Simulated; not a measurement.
Liquidus of a compound AB in a simple-solution melt, liquid-phase epitaxy and vapour pressures. Changing the interaction slope b. Computed by a small Python program. Command: `OMP_NUM_THREADS=1 python calculate.py 3019512 3019513 out.jsonl liq35 sweep`. One thread of a shared host (Intel(R) Xeon(R) Processor @ 2.30GHz), about 0.02 s of CPU time with the checks.

x is the atom fraction of B in the melt. The melt is a simple solution: R T ln gamma_B = W (1 - x)^2, R T ln gamma_A = W x^2, W = a + b T. The solid AB is stoichiometric.

Inputs (values chosen for the exercise, modelled on GaP for the melt):
```
quantity                                 value       unit
melting point T_F                         1740          K
entropy of fusion S_F                     72.1  J/(mol K)
interaction a                             12.2     kJ/mol
saturation temperature T                  1187          K
heat of evaporation of A                   266     kJ/mol
entropy of evaporation of A                112  J/(mol K)
heat of evaporation of B as (1/2) B2      82.5     kJ/mol
entropy of evaporation of B as (1/2) B2   60.3  J/(mol K)
```

Constants: R = 8.314462618 J/(mol K).

Method:
- Liquidus (Vieland): f(x) = R T ln[4 x (1 - x)] + 2 W (1/2 - x)^2 + S_F (T_F - T) = 0.
- Newton steps with f' = (1 - 2x)[R T/(x (1 - x)) - 2 W], from the dilute estimate x = (1/4) exp[-(S_F (T_F - T) + W/2)/(R T)]; stop below 1e-13; f under 1e-6 shown as 0.
- Over the A-rich liquidus: p_A = gamma_A (1 - x) exp(S_A/R - H_A/(R T)), p_B2 = [gamma_B x exp(S_B/R - H_B/(R T))]^2, in bar. Free evaporation is congruent while the A flux over this liquidus is at least the B flux; with A and B2 taken as equal in mass for the estimate, T_c solves p_A = 2 p_B2.

One run for each value:
```
interaction slope b (J/(mol K))  solubility x  W (kJ/mol)  congruent temperature T_c (K)  log10 p_B2
-30.70                               0.014226   -24.24090                         1299.7     -6.7284
-27.40                               0.011879   -20.32380                         1265.7     -6.5583
-24.10                               0.009876   -16.40670                         1231.5     -6.3878
-20.80                               0.008182   -12.48960                         1198.0     -6.2170
-17.60                               0.006799    -8.69120                         1166.6     -6.0511
-14.30                               0.005605    -4.77410                         1135.4     -5.8798
-11.00                               0.004612    -0.85700                         1105.6     -5.7083
-7.68                                0.003786     3.08384                         1077.1     -5.5356
```

What does the table show?

Over the rows, solubility x falls from 0.0142 to 0.00379; W (kJ/mol) rises from -24.2 to 3.08; congruent temperature T_c (K) falls from 1300 to 1080.

Extremes, crossings and ranges named in words are read from the listed rows.
